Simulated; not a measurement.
# Thermodynamics of metal silicides: hull, first phase, silicon consumed, nucleation and stability against SiO2, step by step

A worked calculation. Computed by a small Python program that keeps every step. Command: `OMP_NUM_THREADS=1 python calculate.py 3006442 3006443 out.jsonl silphase walk`. One thread of a shared host (Intel(R) Xeon(R) Processor @ 2.30GHz), about 0.01 s of CPU time with the checks. Intermediate numbers are printed to about 7 digits and carried at full precision; extremes and crossings named in words are read from the listed rows.

Entropies of formation of the solids are neglected, so heats stand for free energies. Si fractions: M2Si 0.3333, MSi 0.5000, MSi2 0.6667.

Inputs (values chosen for the exercise, for a model metal): heat of formation of M2Si = -43.2 kJ/mol atoms; heat of formation of MSi = -42.9 kJ/mol atoms; heat of formation of MSi2 = -30.7 kJ/mol atoms; molar volume of M = 6.67 cm^3/mol; molar volume of Si = 12.06 cm^3/mol; Si fraction x_e at the lowest liquidus = 0.37; metal thickness t = 34 nm; silicon available t_Si = 45 nm; change of interface energy gamma = 0.12 J/m^2; temperature T = 675 K; dG of SiO2 at 900 K per mole of O2 = -750 kJ/mol; dG of the oxide of M at 900 K per mole of O2 = -331 kJ/mol.

Phases: M2Si, MSi, MSi2.

volumes of the three phases per mole of M (cm^3/mol): [9.87, 13.3, 23.4]

resistivities of the three phases (microohm cm): [56, 16, 35]

Constants: e = 1.602176634e-19 C; k_B = 8.617333262e-05 eV/K.

## Which phases are stable

A phase is stable if it lies below every straight line between a phase on its left and one on its right (M and Si at zero). Distance = its heat less the lowest such line, negative for a stable phase.

distance to the lowest tie line (kJ/mol atoms): M2Si -14.60, MSi -5.95, MSi2 -2.10

All three are stable.

## First phase

Effective heat of formation: at the interface the mixture has the Si fraction x_e; the limiting element scales the heat, H_eff = H x_e/x if x_e < x, H (1 - x_e)/(1 - x) otherwise. The rule names the most negative as the first phase; its restriction to congruently melting phases is left out here.

H_eff (kJ/mol atoms): M2Si -40.8240, MSi -31.7460, MSi2 -17.0385

most negative H_eff = -40.824 kJ/mol atoms

The rule picks M2Si, ahead of MSi by 9.1 kJ/mol. The rule is empirical and ignores nucleation barriers.

## Thickness, silicon consumed, volume change, sheet resistance

Per phase M_a Si_b, for ample silicon (not limited to t_Si): silicide thickness = t V/V_M; silicon consumed = t (b/a) V_Si/V_M; net volume change = V/(V_M + (b/a) V_Si) - 1; the top surface lies (silicide thickness - silicon consumed) above the old interface; sheet resistance = resistivity/thickness.

Films:
```
phase  thickness (nm)  Si consumed (nm)  volume change (%)  top above old interface (nm)  sheet resistance (ohm)
M2Si          50.3118           30.7376          -22.28346                      19.57421                11.13058
MSi           67.7961           61.4753          -28.99092                       6.32084                 2.36002
MSi2         119.2804          122.9505          -24.00130                      -3.67016                 2.93426
```

silicon consumed by MSi = 61.47526 nm

sheet resistance of MSi = 2.360018 ohm

For a given sheet resistance the silicon consumed goes as resistivity x (b/a)/V: M2Si 2.84, MSi 1.20, MSi2 2.99. It is least for MSi, which matters on shallow junctions and thin silicon. All three reactions shrink the total volume.

## End state on a thin silicon layer

Overall Si fraction x0 = (t_Si/V_Si)/(t_Si/V_Si + t/V_M). In equilibrium the two stable phases that bracket x0 share the atoms by the lever rule.

overall Si fraction x0 = 0.4226334

End state: M2Si + MSi

share of atoms in the Si-richer phase = 0.5358003

## Nucleation of MSi2 from MSi and Si

Where free silicon remains, MSi + Si -> MSi2 gains dH = 3 H(MSi2) - 2 H(MSi) per mole of M; per volume dG = |dH|/V(MSi2); r* = 2 gamma/dG, W* = 16 pi gamma^3/(3 dG^2). For comparison the same with MSi forming from the elements, 2 |H(MSi)|/V(MSi).

dH of the reaction = -6.3 kJ/mol M

driving force = 0.2692308 kJ/cm^3

critical radius = 0.8914286 nm

barrier W* = 2.493059 eV

W*/(k_B T) = 42.86037

barrier for MSi from the elements = 0.004342208 eV

The barrier is 570 times that of MSi from the elements, since little energy is left to gain: nucleation may then delay this step to a higher temperature.

## Metal on SiO2

Per mole of O2: M + SiO2 -> oxide of M + (1/b) M_a Si_b has dG = G(oxide of M) - G(SiO2) + ((a + b)/b) H for each silicide; without silicide the last term is absent.

dG without silicide = 419 kJ/mol O2

dG with silicide (kJ/mol O2): M2Si 289.40, MSi 333.20, MSi2 372.95

lowest dG = 289.4 kJ/mol O2

The metal is stable on SiO2 (a tie line joins them), which helps in self-aligned silicide steps; adhesion to the oxide is then often poor.

## First phase against the interface composition

The formulas are those given above.

H_eff (kJ/mol atoms):
```
x_e      M2Si      MSi     MSi2  first phase
0.10  -12.960   -8.580   -4.605         M2Si
0.20  -25.920  -17.160   -9.210         M2Si
0.30  -38.880  -25.740  -13.815         M2Si
0.36  -41.472  -30.888  -16.578         M2Si
0.42  -37.584  -36.036  -19.341         M2Si
0.48  -33.696  -41.184  -22.104          MSi
0.54  -29.808  -39.468  -24.867          MSi
0.60  -25.920  -34.320  -27.630          MSi
0.66  -22.032  -29.172  -30.393         MSi2
0.75  -16.200  -21.450  -23.025         MSi2
```

Each phase is a triangle with its apex at its own composition. In order of x_e the first phase is M2Si, then MSi, then MSi2. On either side of all three the ranking is that of H/x (Si-poor) or H/(1 - x) (Si-rich).

Checks made by the program: conservation of silicon atoms (relative difference below 1e-10).
